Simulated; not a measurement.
Silicon, its oxide and volatile SiO: active and passive oxidation, oxide removal in vacuum and hydrogen: one step, computed by a small program. Command: `OMP_NUM_THREADS=1 python calculate.py 3002083 3002084 out.jsonl sioeq walk`. One thread of a shared host (Intel(R) Xeon(R) Processor @ 2.30GHz), about 0.01 s of CPU time with the checks.

Ideal gases, pure solids, standard pressure 1e5 Pa; N_Si = 49.9 atoms/nm^3, N_ox = 22.1 SiO2/nm^3, masses SiO 44.085 u and O2 31.998 u.

Problem. Removing the oxide in this ambient. At the Si/SiO2 contact p_eq(SiO) = 1e5 Pa x exp[-(dH - T dS)/(2 R T)]. The net loss of SiO is the evaporation flux alpha p_eq/sqrt(2 pi M k_B T) in series with diffusion, D(SiO) p_eq/(delta k_B T) with D(SiO) = ratio x D0 (T/273)^1.75 (1e5/p), less the oxidant supply, p_ox/p_c times that diffusion flux; time = 2 N_ox d/flux; none if the net flux is not positive (shown as 0).

Inputs (values chosen for the exercise, modelled on the Si-O-H system):

| quantity | value | unit |
|---|---|---|
| temperature T | 1250 | K |
| total pressure p | 5000 | Pa |
| gas diffusivity of the oxidant at 273 K and 1e5 Pa | 0.77 | cm^2/s |
| diffusivity ratio D(SiO)/D(oxidant) | 0.58 | - |
| boundary layer delta | 0.66 | cm |
| oxide thickness d | 2.7 | nm |

Ambient: H2O in hydrogen.

p_eq(SiO) = 0.2473109 Pa

evaporation flux = 86.04950 1/(nm^2 s)

p_ox/p_c = 0.01080589

Constants: k_B = 1.380649e-23 J/K.

Give: net flux of SiO; bake time.

Solution.

net flux of SiO = 20.71 1/(nm^2 s)

bake time = 5.763 s

Caution: real oxides go by voids that nucleate and spread, which takes longer than uniform thinning.
